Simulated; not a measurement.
Worked calculation: MOS capacitor with interface traps: C-V stretch-out, conductance peak and subthreshold swing. Computed by a small Python program that keeps every step. Command: `OMP_NUM_THREADS=1 python calculate.py 3006543 3006544 out.jsonl mostraps walk`. One thread of a shared host (Intel(R) Xeon(R) Processor @ 2.30GHz), about 0.01 s of CPU time with the checks. Intermediate numbers are printed to about 6 digits and carried at full precision; extremes and crossings named in words are read from the listed rows.

Energies at the interface are counted from the valence band. psi > 0 means bending towards depletion, so the surface potential is -psi. Boltzmann statistics, full ionisation, no quantum confinement. Traps are neutral when filled up to E_n, with a sharp (zero-temperature) occupation.

Inputs (values chosen for the exercise, modelled on 4H-SiC, with an insulator like Si3N4):

| quantity | value | unit |
|---|---|---|
| gap E_g | 3.2 | eV |
| electron mass m_e | 0.384 | m_0 |
| valleys M_c | 3 | - |
| hole mass m_h | 1.95 | m_0 |
| dielectric constant eps_s | 9.37 | - |
| doping N | 1.2e+15 | cm^-3 |
| insulator constant eps_ox | 7.46 | - |
| insulator thickness t_ox | 7.8 | nm |
| work-function difference phi_ms | -0.26 | V |
| fixed charge N_f | -1.3e+11 | cm^-2 |
| trap density D_0 | 1.8e+12 | cm^-2 eV^-1 |
| neutrality level E_n | 1.83 | eV |
| capture cross-section sigma | 2e-15 | cm^2 |
| band bending towards depletion psi | 0.64 | V |
| temperature T | 400 | K |
| peak density D_1 | 2.2e+13 | cm^-2 eV^-1 |
| peak width w | 0.13 | eV |
| peak position E_p | 1.21 | eV |

Substrate: n-type. Trap spectrum: flat plus a Gaussian peak.

Constants: m_0 = 9.1093837015e-31 kg; k_B = 1.380649e-23 J/K; h = 6.62607015e-34 J s; k_B = 8.617333262e-05 eV/K; eps_0 = 8.8541878128e-12 F/m; e = 1.602176634e-19 C.

## Substrate and insulator

N_c = 2 M_c (2 pi m_e k_B T/h^2)^(3/2) and N_v = 2 (2 pi m_h k_B T/h^2)^(3/2), masses in units of m_0. n_i = sqrt(N_c N_v) exp(-E_g/2 k_B T); E_F = E_g - k_B T ln(N_c/N); phi_B = (k_B T/e) ln(N/n_i); L_D = sqrt(eps_s eps_0 k_B T/(e^2 N)); C_ox = eps_ox eps_0/t_ox.

k_B T = 0.0344693 eV

n_i = 0.373424 cm^-3

bulk E_F = 2.85384 eV

phi_B = 1.23077 V

Debye length L_D = 121.959 nm

C_ox = 0.846824 microF/cm^2

effective density of states of the majority band = 2.75803e+19 cm^-3

## Charges at the given band bending

With u = psi/k_B T and r = (n_i/N)^2: F = sqrt(exp(-u) + u - 1 + r (exp(u) - u - 1)); Q_s = +sign(u) sqrt(2) eps_s eps_0 (k_B T/e) F/L_D; C_s = (eps_s eps_0/(sqrt(2) L_D)) |1 - exp(-u) + r (exp(u) - 1)|/F; at high frequency, below strong inversion, the terms in r are dropped. D(E) = D_0 + D_1 exp(-(E - E_p)^2/2 w^2). E_F at the interface is E_s = E_F - psi; Q_it = -e int from E_n to E_s of D(E) dE; C_it = e D(E_s) (per volt); V_G = phi_ms - psi - (Q_s + Q_it + e N_f)/C_ox.

E_s = 2.21384 eV

Q_s = 0.0138987 microC/cm^2

C_s = 0.0114764 microF/cm^2

C_s at high frequency = 0.0114764 microF/cm^2

D(E_s) = 1.80e+12 cm^-2 eV^-1

Q_it = -0.110698 microC/cm^2

C_it = 0.288392 microF/cm^2

gate voltage V_G = -0.761096 V

The traps hold negative charge because E_s lies above E_n. Caution: traps deeper than about 24 k_B T and minority carriers reach equilibrium slowly or not at all, so the charges here are limits for very slow sweeps.

## Capacitances, high-low extraction and swing

C_LF = [1/C_ox + 1/(C_s + C_it)]^-1; C_HF = [1/C_ox + 1/C_s(HF)]^-1; high-low estimate D = [(1/C_LF - 1/C_ox)^-1 - (1/C_HF - 1/C_ox)^-1]/e; stretch-out |dV_G/d psi| = 1 + (C_s + C_it)/C_ox; swing factor at this bending (the subthreshold swing when psi lies between phi_B and 2 phi_B) S = ln(10) (k_B T/e)(1 + (C_s(HF) + C_it)/C_ox).

C_LF = 0.221451 microF/cm^2

C_HF = 0.0113230 microF/cm^2

high-low estimate of D = 1.80e+12 cm^-2 eV^-1

stretch-out = 1.35411

swing factor S = 107.474 mV/decade

The traps add 27.03 mV/decade to the swing, whose thermal limit is 79.4; psi is below phi_B, so S is not yet the subthreshold swing of a transistor.

## Conductance peak

v = sqrt(3 k_B T/m) with the majority mass; surface density n_s = N exp(-psi/k_B T); tau = 1/(sigma v n_s); for a continuum of levels G_p/omega = C_it ln(1 + omega^2 tau^2)/(2 omega tau), which peaks at omega tau = 1.98, the frequency 1.98/(2 pi tau); potential fluctuations are left out.

v = 2.17632e+07 cm/s

n_s = 1.03642e+07 cm^-3

trap time constant = 2.21672 s

peak frequency = 0.142159 Hz

peak of G_p/omega = 0.116041 microF/cm^2

The peak lies below 100 Hz: these traps are too slow for the usual window and need a higher temperature.

## The C-V curve with and without traps

C/C_ox = 1/(1 + C_ox/(C_s + C_it)) at low frequency; without traps C_it = Q_it = 0; the high-frequency column uses C_s(HF) alone.

Along the curve:

| psi (V) | E_s (eV) | V_G (V) | V_G, no traps (V) | C_LF/C_ox | C_LF/C_ox, no traps | C_HF/C_ox | D (cm^-2 eV^-1) |
|---|---|---|---|---|---|---|---|
| -0.0862 | 2.94004 | 0.24037 | -0.13766 | 0.357408 | 0.177389 | 0.177389 | 1.80000e+12 |
| 0.0172 | 2.83664 | 0.08894 | -0.25388 | 0.290304 | 0.064106 | 0.064106 | 1.80000e+12 |
| 0.2400 | 2.61384 | -0.21802 | -0.48497 | 0.266752 | 0.022710 | 0.022710 | 1.80000e+12 |
| 0.4670 | 2.38684 | -0.52664 | -0.71628 | 0.262859 | 0.015782 | 0.015782 | 1.80000e+12 |
| 0.6930 | 2.16084 | -0.83285 | -0.94552 | 0.261203 | 0.012829 | 0.012829 | 1.80000e+12 |
| 0.9200 | 1.93384 | -1.13989 | -1.17525 | 0.260226 | 0.011083 | 0.011083 | 1.80000e+12 |
| 1.1500 | 1.70384 | -1.45074 | -1.40768 | 0.261231 | 0.009886 | 0.009886 | 1.81617e+12 |
| 1.3700 | 1.48384 | -1.77151 | -1.62978 | 0.445180 | 0.009043 | 0.009043 | 4.19275e+12 |
| 1.6000 | 1.25384 | -2.55711 | -1.86179 | 0.810651 | 0.008358 | 0.008358 | 2.25839e+13 |

The same range of bending takes 2.797 V with traps and 1.724 V without: a stretch-out of 62.3 %. The minimum of C_LF/C_ox among these rows rises from 0.008 to 0.260. Fixed charge shifts both curves rigidly by +0.025 V, while the shift from trap charge changes sign where E_s passes E_n. Caution: with a gap of more than 50 k_B T deep traps and minority carriers reach equilibrium slowly or not at all, so this curve is a limit for very slow sweeps.

Checks made by the program: C_s against a finite difference of Q_s (relative difference below 1e-10); C_it against a finite difference of Q_it (relative difference below 1e-10).
